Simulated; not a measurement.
# Image-sensor pixel with a pinned photodiode, signal and noise: two studies

A buried n layer between a heavily doped p+ surface layer and a p layer is emptied into a floating diffusion, read through a source follower with correlated double sampling (reset noise cancelled). One-dimensional abrupt junctions; no blooming, lag or crosstalk.

Values chosen for this exercise; material values close to those of silicon: temperature T = 293 K; band gap Eg = 1.14 eV; relative permittivity of the semiconductor eps_r = 11.7; conduction-band density of states at T Nc = 2.73e19 cm^-3; valence-band density of states at T Nv = 2.55e19 cm^-3; photodiode area A = 0.46 um^2; doping of the buried n layer Nn = 5.4e16 cm^-3; thickness of that layer a = 350 nm; doping of the p layer below Np = 7.9e15 cm^-3; built-in voltage Vb = 0.8 V; floating-diffusion capacitance Cf = 0.64 fF; usable swing of the floating diffusion dV = 0.6 V; source-follower gain As = 0.86; read noise at the output vn = 180 uV; absorption coefficient (light near 500 nm) al = 1.06 1/um; optical loss before the silicon Rf = 0.16; dead layer x1 = 0.06 um; depth of collection x2 = 2 um; generation lifetime tg = 0.015 s; depleted depth Wd = 1.7 um; diffusion dark flux per ni^2 Jd = 9.3e6 x 1e-20 cm^4/s; gain non-uniformity pr = 0.6 %; exposure ti = 5 ms; photons on the photodiode per exposure Ph = 26.

Constants: q = 1.602176634e-19 C, kB = 1.380649e-23 J/K, Vt = kB T/q, eps0 = 8.8541878128e-14 F/cm where lengths are in cm. Results are converted to the units shown.

Each table varies one quantity; the others keep the values above.

## Signal-to-noise ratio against light level

conversion gain CG = q As/Cf; read noise in electrons vn/CG. QE = (1 - Rf)[exp(-al x1) - exp(-al x2)]. ni = sqrt(Nc Nv) exp(-Eg/(2 Vt)), Eg in volts; dark rates ni Wd A/tg (generation) and Jd ni^2 A (diffusion). Signal S = QE Ph; variance = S + dark rate x ti + (vn/CG)^2 + (pr S)^2; SNR = 20 log10(S/noise). The slope is d ln(S/noise)/d ln S.

Signal-to-noise ratio against light level:
```
Ph    S (electrons)  noise (electrons)  SNR (dB)   slope
1.5           1.031              1.316    -2.118  0.7022
3.8           2.612              1.820     3.138  0.6056
10            6.874              2.752     7.950  0.5461
26            17.87              4.311     12.35  0.5185
69            47.43              6.944     16.69  0.5064
180           123.7              11.18     20.88  0.5006
480           330.0              18.29     25.12  0.4952
1300          893.6              30.38     29.37  0.4848
3300           2268              49.54     33.22  0.4624
```

Read the table: what changes, and by how much?

The SNR rises from -2.12 to 33.2 dB, and the slope falls from 0.702 to 0.462: 1 where read and dark noise rule, 1/2 for photon shot noise, 0 at the ceiling 1/pr = 44.4 dB. Shot noise equals the noise floor at S = 0.700 electrons and the non-uniformity at S = 27800.

## Effect of the absorption coefficient

With k = 1 + Nn/Np, the two depletion regions meet at depth x = a sqrt(k)/(1 + sqrt(k)) from the p+ side; pinning voltage Vp = q Nn x^2/(2 eps0 eps_r) - Vb. Electrons in the diode at zero bias: Nn A [a - x0 (1 + 1/sqrt(k))], x0 = sqrt(2 eps0 eps_r Vb/(q Nn)). Floating-diffusion limit Cf dV/q; full well FW is the smaller of the two; conversion gain CG = q As/Cf; read noise in electrons vn/CG. Signal S = QE Ph; variance = S + dark rate x ti + (vn/CG)^2 + (pr S)^2; SNR = 20 log10(S/noise); dynamic range 20 log10(FW/noise at S = 0).

The same in every row: Vp (V) = 1.977; FW (electrons) = 2397; read noise (electrons) = 0.8361; dark rate (electrons/s) = 0.2232; dynamic range (dB) = 69.14.

Effect of the absorption coefficient:
```
al (1/um)       QE  SNR (dB)
0.01       0.01613    -8.038
0.027      0.04280    -1.656
0.074       0.1118     3.698
0.2         0.2669     7.995
0.55        0.5331     11.20
1.5         0.7259     12.60
4.1         0.6566     12.15
11          0.4342     10.26
30          0.1389     4.805
```

What does the comparison show?

As al goes from 0.01 to 30 1/um, the SNR goes from -8.04 through a maximum of 12.6 (at al = 1.5 1/um among the rows listed) to 4.80 dB and the dynamic range stays at 69.1 dB. QE goes from 0.0161 through a maximum of 0.726 (at al = 1.5 1/um among the rows listed) to 0.139: weakly absorbed light passes through, strongly absorbed light dies in the dead layer.

A small program, `OMP_NUM_THREADS=1 python calculate.py 2630057 2630058 out.jsonl`; Intel Xeon 2.30GHz, shared host, one thread, about 0.01 s.
